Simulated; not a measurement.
Inside a calculation. Model: speciation in dilute and buffered hydrofluoric acid, oxide etch rate and bath loading. Computed by a small Python program that keeps every step. Command: `OMP_NUM_THREADS=1 python calculate.py 3121518 3121519 out.jsonl hfetch walk`. One thread of a shared host (Intel(R) Xeon(R) Processor @ 2.30GHz), about 0.01 s of CPU time with the checks. Intermediate numbers are printed to about 6 digits and carried at full precision; extremes and crossings named in words are read from the listed rows.

Concentrations stand for activities, NH4+ and Cl- are spectators, and water ionisation is neglected. H, F and HF2 denote the ions H+, F- and HF2-. The base temperature is 298 K.

Inputs (values chosen for the exercise, of the order of those for thermal oxide at room temperature):
```
quantity                            value            unit
HF added                             0.29           mol/L
NH4F added                              0           mol/L
HCl added                           0.035           mol/L
K1 = [H][F]/[HF]                 0.000696           mol/L
K2 = [HF2]/([HF][F])                 4.23           L/mol
K3 = [H2F2]/[HF]^2                      0           L/mol
rate constant of neutral HF k_a        15  nm L/(min mol)
rate constant of HF2 k_b               62  nm L/(min mol)
activation energy                    0.44              eV
temperature error                    0.39               K
oxide removed per wafer               1.1              nm
wafer diameter                         30              cm
bath volume                            20               L
wafers processed                      100               -
```

Constants: k_B = 8.617333262e-05 eV/K.

## One trial

Fluoride balance: [HF] + [F] + 2 [HF2] + 2 [H2F2] = HF added + NH4F added. Acid balance: [H] + [HF] + [HF2] + 2 [H2F2] = HF added + HCl added. For a trial [H], [HF] = [H][F]/K1, and the fluoride balance is a quadratic in [F]. Take pH = 3. The residual is the left side of the acid balance less the right.

[F] = 0.0838980 mol/L

[HF] = 0.120543 mol/L

[HF2] = 0.0427794 mol/L

[H2F2] = 0 mol/L

residual = -0.160677 mol/L

The residual is negative, so the pH lies below 3.

## Bisection in pH

Ten halvings of the interval from -1 to 7; a positive residual moves the lower end up.

Steps:
```
step       low      high  trial pH  residual (mol/L)
1     -1.00000  7.000000   3.00000      -1.60677e-01
2     -1.00000  3.000000   1.00000       6.06653e-02
3      1.00000  3.000000   2.00000      -5.85653e-02
4      1.00000  2.000000   1.50000      -1.61379e-02
5      1.00000  1.500000   1.25000       1.37291e-02
6      1.25000  1.500000   1.37500      -2.64399e-03
7      1.25000  1.375000   1.31250       5.10934e-03
8      1.31250  1.375000   1.34375       1.13424e-03
9      1.34375  1.375000   1.35938      -7.78314e-04
10     1.34375  1.359375   1.35156       1.71960e-04
```

## Equilibrium

The root is refined to 1e-13 in pH = -log10 [H].

pH = 1.35297

[F] = 0.00432365 mol/L

[HF] = 0.275596 mol/L

[HF2] = 0.00504038 mol/L

[H2F2] = 0 mol/L

The largest share of the fluorine, 95 %, is in HF.

## Etch rate

Rate = k_a ([HF] + 2 [H2F2]) + k_b [HF2], an empirical two-term form. Time = oxide/rate; a temperature error changes the rate by exp((E_a/k_B)(1/298 - 1/(298 + error))) - 1.

etch rate = 4.44644 nm/min

share of HF2 in the rate = 7.02818 %

etch time = 14.8433 s

rate change from the temperature error = 2.26473 %

## Trading HF for NH4F at fixed fluoride

Total fluoride is held at HF + NH4F added, without HCl; x is the share added as HF.

Against x:
```
x          pH  [F] (mol/L)  [HF] (mol/L)  [HF2] (mol/L)  rate (nm/min)
0.05  4.75337     0.267825      0.006790      0.0076924        0.57878
0.15  4.16326     0.225372      0.022235      0.0211967        1.64772
0.30  3.67465     0.167252      0.050829      0.0359599        2.99194
0.40  3.41121     0.132803      0.074027      0.0415851        3.68868
0.50  3.16327     0.102145      0.100772      0.0435412        4.21114
0.60  2.91759     0.075418      0.131000      0.0417912        4.55605
0.75  2.52803     0.042666      0.181736      0.0327990        4.75958
0.90  2.06539     0.018909      0.233705      0.0186930        4.66454
1.00  1.70978     0.009286      0.260269      0.0102228        4.53785
```

[HF2] is largest at x = 0.5 and the rate at x = 0.75 among these rows; HF2 needs both HF and F. At its best the mixture etches 1.05 times as fast as HF alone.

## Bath loading

Loading: SiO2 + 6 HF -> 2 H + SiF6(2-) + 2 H2O. With y mol/L of oxide dissolved, 6 y of fluoride is bound and 4 y of acid is used up: the balances use fluoride - 6 y and acid - 4 y. y = wafers x area x thickness x 0.03745 mol/cm^3/volume, one face of each wafer.

oxide dissolved y = 0.0145595 mmol/L

pH after loading = 1.35276

rate after loading = 4.44501 nm/min

change of the rate = -0.0320445 %

Checks made by the program: charge balance [H] + [NH4] = [F] + [HF2] + [Cl] (relative difference below 1e-10).
